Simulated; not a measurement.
Sublimation growth of silicon carbide: vapour species, transport through an inert gas, growth rate and heat balance: one step, computed by a small program.

One-dimensional transport from source to seed; both surfaces are in equilibrium with SiC and carbon. Silicon is in excess in the vapour, so the carbon flux sets the growth. Molar volume of SiC 12.47 cm^3/mol; masses 28.09, 68.18 and 52.11 g/mol for Si, Si2C and SiC2.

Problem. Transport and growth rate. log10(p_i/Pa) = A_i - B_i/T. D = D0 (T_m/273)^n (1e5/p) at the mean temperature T_m. Flux of species i: J_i = (p_source - p_seed)/(R_d + R_i), R_d = k_B T_m L/D, R_i = 2 sqrt(2 pi m_i k_B T_m)/alpha for the two surfaces. Growth rate = (J_Si2C + 2 J_SiC2) V_m/N_A. Excess silicon = (J_Si + 2 J_Si2C + J_SiC2)/(J_Si2C + 2 J_SiC2) - 1.

Inputs (values chosen for the exercise, of the order of those over SiC in contact with graphite): A(Si) = 12.82; B(Si) = 27500 K; A(Si2C) = 14.95; B(Si2C) = 34110 K; A(SiC2) = 15.16; B(SiC2) = 34050 K; seed temperature T = 2450 K; source less seed temperature = 31 K; gap L = 3.5 cm; inert gas pressure p = 1100 Pa; diffusivity at 273 K and 1e5 Pa = 0.11 cm^2/s; temperature exponent of D = 1.77; sticking coefficient alpha = 0.36; boule length = 0.74 cm.

Constants: k_B = 1.380649e-23 J/K; u = 1.6605390666e-27 kg; N_A = 6.02214076e+23 1/mol.

Give: D; R_d/R_i for SiC2; fluxes; growth rate; excess silicon per SiC grown; time for the boule at this rate.

Solution.

D = 491.7 cm^2/s

R_d/R_i for SiC2 = 32.06

fluxes (1/(cm^2 s)): Si 6.059e+16, Si2C 2.092e+16, SiC2 3.597e+16

growth rate = 0.06922 mm/h

excess silicon per SiC grown = 0.4904

time for the boule at this rate = 106.9 h

Diffusion through the gas limits the rate. These fluxes carry 0.49 silicon atoms per SiC beyond what growth needs; they must escape or react with the walls, and the source is left rich in carbon.
